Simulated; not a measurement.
Worked calculation: sublimation growth of silicon carbide: vapour species, transport through an inert gas, growth rate and heat balance. Computed by a small Python program that keeps every step. Command: `OMP_NUM_THREADS=1 python calculate.py 3121509 3121510 out.jsonl pvt walk`. One thread of a shared host (Intel(R) Xeon(R) Processor @ 2.30GHz), about 0.01 s of CPU time with the checks. Intermediate numbers are printed to about 5 digits and carried at full precision; extremes and crossings named in words are read from the listed rows.

One-dimensional transport from source to seed; both surfaces are in equilibrium with SiC and carbon. Silicon is in excess in the vapour, so the carbon flux sets the growth. Molar volume of SiC 12.47 cm^3/mol; masses 28.09, 68.18 and 52.11 g/mol for Si, Si2C and SiC2.

Inputs (values chosen for the exercise, of the order of those over SiC in contact with graphite): A(Si) = 12.81; B(Si) = 27530 K; A(Si2C) = 14.91; B(Si2C) = 34170 K; A(SiC2) = 15.07; B(SiC2) = 34050 K; seed temperature T = 2450 K; source less seed temperature = 120 K; gap L = 5.7 cm; inert gas pressure p = 270 Pa; diffusivity at 273 K and 1e5 Pa = 0.11 cm^2/s; temperature exponent of D = 1.68; sticking coefficient alpha = 0.59; thermal conductivity of the crystal = 0.25 W/(cm K); heat released per mole of SiC = 550 kJ/mol; boule length = 3.1 cm.

Constants: k_B = 1.380649e-23 J/K; u = 1.6605390666e-27 kg; N_A = 6.02214076e+23 1/mol.

## Vapour at seed and source

log10(p_i/Pa) = A_i - B_i/T. Si/C = (p_Si + 2 p_Si2C + p_SiC2)/(p_Si2C + 2 p_SiC2); the carbon carried is p_Si2C + 2 p_SiC2.

pressures at the seed (Pa): Si 37.434, Si2C 9.185, SiC2 14.861

pressures at the source (Pa): Si 125.30, Si2C 41.14, SiC2 66.22

Si/C in the vapour at the seed = 1.8163

total at the source = 232.66 Pa

ratio of carbon carried, source over seed = 4.4614

Si is the main species at the seed. Caution: the vapour is not dilute in the inert gas, so convective (Stefan) flow, left out here, raises the flux.

## Transport and growth rate

D = D0 (T_m/273)^n (1e5/p) at the mean temperature T_m. Flux of species i: J_i = (p_source - p_seed)/(R_d + R_i), R_d = k_B T_m L/D, R_i = 2 sqrt(2 pi m_i k_B T_m)/alpha for the two surfaces. Growth rate = (J_Si2C + 2 J_SiC2) V_m/N_A. Excess silicon = (J_Si + 2 J_Si2C + J_SiC2)/(J_Si2C + 2 J_SiC2) - 1.

D = 1693.3 cm^2/s

R_d/R_i for SiC2 = 25.071

fluxes (1/(cm^2 s)): Si 7.3175e+17, Si2C 2.6199e+17, SiC2 4.2336e+17

growth rate = 0.82648 mm/h

excess silicon per SiC grown = 0.51446

time for the boule at this rate = 37.508 h

Diffusion through the gas limits the rate. These fluxes carry 0.51 silicon atoms per SiC beyond what growth needs; they must escape or react with the walls, and the source is left rich in carbon.

## Self-heating of the growth face

The heat of growth q = rate x heat/V_m must flow back through the boule and raises its face by q h/k. With the back of the boule held at T, the face sits at T + x where x = q(T + x, dT - x) h/k; other heat flows are left out.

heat of growth at the first rate = 1.0126 W/cm^2

rise of the face x = 11.963 K

rate with self-heating = 0.78746 mm/h

loss of rate = 4.7214 %

## Pressure as the throttle

The formulas are those given above.

Against the inert gas pressure:
```
p (Pa)  D (cm^2/s)  R_d/R_i for SiC2  rate (mm/h)
10      4.5718e+04        9.2856e-01   1.1003e+01
30      1.5239e+04        2.7857e+00   5.6497e+00
100     4.5718e+03        9.2856e+00   2.0908e+00
300     1.5239e+03        2.7857e+01   7.4679e-01
1000    4.5718e+02        9.2856e+01   2.2979e-01
3000    1.5239e+02        2.7857e+02   7.7165e-02
10000   4.5718e+01        9.2856e+02   2.3210e-02
30000   1.5239e+01        2.7857e+03   7.7422e-03
80000   5.7148e+00        7.4285e+03   2.9040e-03
```

The exponent d ln(rate)/d ln p is -0.61 between the first rows and -1.00 between the last; R_d equals R_i at p = 11 Pa. At 8e4 Pa the rate is 0.013 of that at 1000 Pa, which is why a high pressure can hold growth back during heat-up. Rows with p below a few times 230 Pa, the vapour pressure of the source, are outside the dilute model.

Checks made by the program: small-dT limit of the rate against the derivative of the pressures (relative difference 6e-06).
